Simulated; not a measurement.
# Inputs raised by 2 %, one at a time

Model: self-consistent Fermi level with native defects, at growth and after a quench. Computed by a small Python program. Command: `OMP_NUM_THREADS=1 python calculate.py 3021429 3021430 out.jsonl scfermi sens`. One thread of a shared host (Intel(R) Xeon(R) Processor @ 2.30GHz), about 0.2 s of CPU time with the checks.

Energies are counted from the top of the valence band (VBM); when the gap shrinks with temperature the conduction band moves and the levels stay. The added dopant is taken as fully ionised. D and A draw on one reservoir with opposite signs, as the two vacancies of a compound do.

Inputs (values chosen for the exercise, with bands modelled on ZnSe): gap E_g at 300 K = 2.73 eV; slope -dE_g/dT above 300 K = 0.00061 eV/K; electron mass m_e = 0.152 m_0; valleys M_c = 1; hole mass m_h = 0.732 m_0; E_f of the neutral native donor D = 0.9066 eV; E_f of the neutral native acceptor A = 1.688 eV; shift s of the chemical potential = 0.23 eV; site density N_s = 2e+22 cm^-3; dopant density N_X = 6.8e+17 cm^-3; growth temperature T_g = 1200 K; temperature of use T = 300 K.

Added shallow dopant: donor.

levels of D above the VBM, most positive state first (eV): [1.28, 1.41]

levels of A above the VBM, (0/-1) first (eV): [1.08, 1.36]

Constants: m_0 = 9.1093837015e-31 kg; k_B = 1.380649e-23 J/K; h = 6.62607015e-34 J s; k_B = 8.617333262e-05 eV/K.

Method:
- E_f(D, 0) = input + s and E_f(A, 0) = input - s; E_f(q, E_F = 0) follows from the levels, eps(q/q-1) = E_f(q - 1) - E_f(q) at E_F = 0.
- E_g(T) = E_g - slope x max(0, T - 300 K).
- N_c = 2 M_c (2 pi m_e k_B T/h^2)^(3/2) and N_v = 2 (2 pi m_h k_B T/h^2)^(3/2), masses in units of m_0.
- At growth T = T_g.
- n = N_c F_1/2((E_F - E_g)/k_B T), p = N_v F_1/2(-E_F/k_B T).
- F_1/2(eta) = (2/sqrt(pi)) int_0^infinity sqrt(x)/(1 + exp(x - eta)) dx, by the trapezoid rule in t = sqrt(x) with step 0.02 up to t = 12 (for eta < -12 by exp(eta) - exp(2 eta)/2^(3/2)).
- In equilibrium c_q = N_s exp(-(E_f(q, 0) + q E_F)/k_B T).
- Net charge = p - n + sum q c_q + N_X; the log ratio is ln(positive charge/negative charge).
- E_F is the root of the log ratio, by 50 bisections between -0.5 eV and E_g + 0.5 eV.
- After a quench the totals of D and A stay as grown, and each is shared among its charge states with weights exp(-(E_f(q, 0) + q E_F)/k_B T).

Runs:
```
input moved                                  from        to  E_F at growth (eV)  total D (cm^-3)  E_F after the quench (eV)  n after the quench (cm^-3)
base run                                        -         -              1.3989       8.3086e+17                     1.3757                  2.6397e-05
E_f of the neutral native donor D (eV)     0.9066  0.924732              1.3954       7.1503e+17                     1.3737                  2.4409e-05
E_f of the neutral native acceptor A (eV)   1.688   1.72176              1.4130       7.5439e+17                     1.3822                  3.3973e-05
growth temperature T_g (K)                   1200      1224              1.3947       1.0643e+18                     1.3738                  2.4547e-05
gap E_g at 300 K (eV)                        2.73    2.7846              1.3990       8.3036e+17                     1.3756                  3.1742e-06
site density N_s (cm^-3)                    2e+22  2.04e+22              1.3984       8.5016e+17                     1.3756                  2.6231e-05
temperature of use T (K)                      300       306              1.3989       8.3086e+17                     1.3757                  8.7268e-05
electron mass m_e (m_0)                     0.152   0.15504              1.3989       8.3090e+17                     1.3757                  2.7206e-05
```

Exponents ln(y'/y) / ln(x'/x):
```
input                                 E_F at growth  total D  E_F after the quench  n after the quench
E_f of the neutral native donor D            -0.126   -7.582                -0.074              -3.954
E_f of the neutral native acceptor A          0.509   -4.876                 0.239              12.740
growth temperature T_g                       -0.153   12.502                -0.069              -3.671
gap E_g at 300 K                              0.003   -0.030                -0.006            -106.966
site density N_s                             -0.016    1.159                -0.006              -0.319
temperature of use T                          0.000    0.000                 0.000              60.382
electron mass m_e                             0.000    0.002                 0.000               1.523
```

Among the inputs moved here: E_F at growth answers most in size to E_f of the neutral native acceptor A (exponent +0.509), next to growth temperature T_g (-0.153); its exponent is below 0.0005 for temperature of use T, electron mass m_e. Total D answers most in size to growth temperature T_g (exponent +12.502), next to E_f of the neutral native donor D (-7.582); its exponent is below 0.0005 for temperature of use T. E_F after the quench answers most in size to E_f of the neutral native acceptor A (exponent +0.239), next to E_f of the neutral native donor D (-0.074); its exponent is below 0.0005 for temperature of use T, electron mass m_e. n after the quench answers most in size to gap E_g at 300 K (exponent -106.966), next to temperature of use T (+60.382).
